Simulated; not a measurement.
# Changing the stacking-fault energy gamma

Model: straight dislocations in isotropic elasticity: fields, energies, partials, Peierls stress and walls. Computed by a small Python program. Command: `OMP_NUM_THREADS=1 python calculate.py 3026845 3026846 out.jsonl disloc sweep`. One thread of a shared host (Intel(R) Xeon(R) Processor @ 2.30GHz), about 0.01 s of CPU time with the checks.

The line runs along z, the glide plane is y = 0, and beta is the angle between b and the line (0 screw, 90 degrees edge): b_e = b sin(beta) along +x with the extra half plane at y > 0, b_s = b cos(beta). Stress is positive in tension.

Inputs (values chosen for the exercise, modelled on GaAs): shear modulus G = 48.9 GPa; Poisson ratio nu = 0.223; Burgers vector b = 4 angstrom.

Character: screw.

Method. Shockley partials have b_p = b/sqrt(3) at the angles beta -/+ 30 degrees; their repulsion balances the fault at d = G b_p^2/(8 pi gamma) (2 - nu)/(1 - nu) [1 - 2 nu cos(2 beta)/(2 - nu)].

One run for each value:
```
stacking-fault energy gamma (mJ/m^2)  splitting width d (nm)    d/b
10                                                     17.78  44.44
16                                                     11.11  27.77
26                                                      6.84  17.09
43                                                      4.13  10.33
70                                                      2.54   6.35
110                                                     1.62   4.04
180                                                     0.99   2.47
300                                                     0.59   1.48
```

What does the table show, and why?

Over the rows, splitting width d (nm) falls from 17.8 to 0.593 (exponent d ln y / d ln x about -1.0 throughout); d/b falls from 44.4 to 1.48 (exponent d ln y / d ln x about -1.0 throughout). The exponent of splitting width d stays at -1: repulsion falls as 1/d.

Caution (rows 300): a splitting under two Burgers vectors is within the cores, where the elastic formula fails.
